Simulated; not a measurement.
Interstitial-substitutional diffusion of a fast metal impurity in a wafer (kick-out and dissociative mechanisms). From one set of inputs to another, one input at a time. Computed by a small Python program. Command: `OMP_NUM_THREADS=1 python calculate.py 3015207 3015208 out.jsonl kickout ladder`. One thread of a shared host (Intel(R) Xeon(R) Processor @ 2.30GHz), about 1 s of CPU time with the checks.

The metal moves as an interstitial A_i and dissolves on lattice sites either by kicking out a self-interstitial (A_i = A_s + I) or by filling a vacancy (A_i + V = A_s). With A_i at its solubility, local equilibrium and c = C_s/C_s*, self-interstitials and vacancies obey C_I/C_I* = 1/c and C_V/C_V* = c.

The inputs printed are set A. Inputs not listed in the table keep their values of set A, so the rows need not describe a real material.

Inputs (values chosen for the exercise, loosely like those of gold in silicon):

| quantity | value | unit |
|---|---|---|
| prefactor of D_i C_i* | 2.2e+21 | 1/(cm s) |
| energy of D_i C_i* | 2.97 | eV |
| prefactor of D_I C_I* | 1.5e+26 | 1/(cm s) |
| energy of D_I C_I* | 4.97 | eV |
| prefactor of D_V C_V* | 3.6e+22 | 1/(cm s) |
| energy of D_V C_V* | 4.14 | eV |
| prefactor of the solubility C_s* | 8.5e+22 | 1/cm^3 |
| energy of C_s* | 1.77 | eV |
| temperature T | 1000 | C |
| wafer thickness d | 400 | um |
| time t | 130 | s |

Constants: k_B = 8.617333262e-05 eV/K.

Method:
- Each transport product and the solubility is prefactor x exp(-energy/(k_B T)). D_A = D_i C_i*/C_s*, D_K = D_I C_I*/C_s*, D_F = D_V C_V*/C_s*.
- Temperatures in kelvin are T(C) + 273.15.
- In defect-free silicon dc/dt = d/dx [(D_K/c^2 + D_F) dc/dx], c = 1 at both faces.
- D_K = D_I C_I*/C_s* and D_F = D_V C_V*/C_s*. The two terms are equal at c* = sqrt(D_K/D_F). Take c = 1, 0.5, 0.2, 0.1, 0.03 and 0.01.
- Pure kick-out: the centre rises as c_m = (2/d) sqrt(pi D_K t) while c_m is small. Pure dissociative or sink-rich cases give erfc profiles with depth 2 sqrt(D_F t) or 2 sqrt(D_A t). The short time that the interstitial metal needs to fill the wafer is neglected.
- Numerical solution on half the wafer: 70 cells graded towards the face (edges at (d/2)(j/70)^2.5), flux = -gradient of the potential u = -D_K/c + D_F c, start c = 1e-4, stiff integration with tolerance 1e-6; results hold three digits (further zeros are padding). Metal per area = 2 C_s* x integral of c over the half wafer.

Each row keeps all changes above it:

| input moved | from | to | centre value c, numerical | metal dissolved per area (1/cm^2) | c* |
|---|---|---|---|---|---|
| set A | - | - | 0.0197 | 1.53e+13 | 1.4693 |
| wafer thickness d (um) | 400 | 300 | 0.0262 | 1.48e+13 | 1.4693 |
| prefactor of the solubility C_s* (1/cm^3) and energy of C_s* (eV) | 8.5e+22, 1.77 | 3.8e+24, 2.13 | 0.0202 | 1.98e+13 | 1.4693 |
| time t (s) | 130 | 19000 | 0.2420 | 1.58e+14 | 1.4693 |
| prefactor of D_I C_I* (1/(cm s)) | 1.5e+26 | 1.7e+26 | 0.2560 | 1.65e+14 | 1.5642 |
| temperature T (C) | 1000 | 850 | 0.0464 | 3.17e+12 | 0.9438 |
| prefactor of D_V C_V* (1/(cm s)) and energy of D_V C_V* (eV) | 3.6e+22, 4.14 | 4.5e+22, 4.12 | 0.0466 | 3.28e+12 | 0.7613 |

Centre value c, numerical goes from 0.0197 to 0.0466, a factor 2.37 in all. The largest single move comes from time t (a factor 12.0), and temperature T works against it (a factor 0.181). Metal dissolved per area goes from 1.53e13 to 3.28e12, a factor 0.214 in all. The largest single move comes from temperature T (a factor 0.0192), and time t works against it (a factor 7.98). c* goes from 1.47 to 0.761, a factor 0.518 in all. The largest single move comes from temperature T (a factor 0.603), and prefactor of D_I C_I* works against it (a factor 1.06). The single moves hold for this order of the switches; the total does not depend on the order.

Extremes, crossings and ranges named in words are read from the listed rows.
